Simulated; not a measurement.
Competing polymorphs of an oxide film: bulk, surface, grain-boundary, dopant and field terms: one step, computed by a small program.

Phases: monoclinic m (reference), polar orthorhombic o, tetragonal t. Free energies per formula unit (f.u.); 1 J/m^2 x angstrom^3/nm = 6.241509 meV.

Question. Crossing points. With G = b + gamma Omega A (b the bulk free energy per formula unit, A the area per volume), two phases i, j cross at A_ij = (b_j - b_i)/(Omega (gamma_i - gamma_j)); o has a window only if A_mo < A_ot.

Inputs (values chosen for the exercise, of the order of those of hafnia and zirconia): surface energy of m = 3.18 J/m^2; surface energy of o = 2.83 J/m^2; surface energy of t = 2.64 J/m^2; volume per formula unit Omega = 33.1 angstrom^3; temperature T = 300 K.

b (meV/f.u.): m 0.00, o 33.57, t 84.36

Give: A_mo; A_ot; A_mt.

Answer.

A_mo = 0.4643 1/nm

A_ot = 1.294 1/nm

A_mt = 0.7562 1/nm

o is lowest for A between 0.464 and 1.294 1/nm, m below and t above.

Timing: the run behind this took 0.01 s on one thread of Intel Xeon at 2.3 GHz. The host was shared with other jobs.
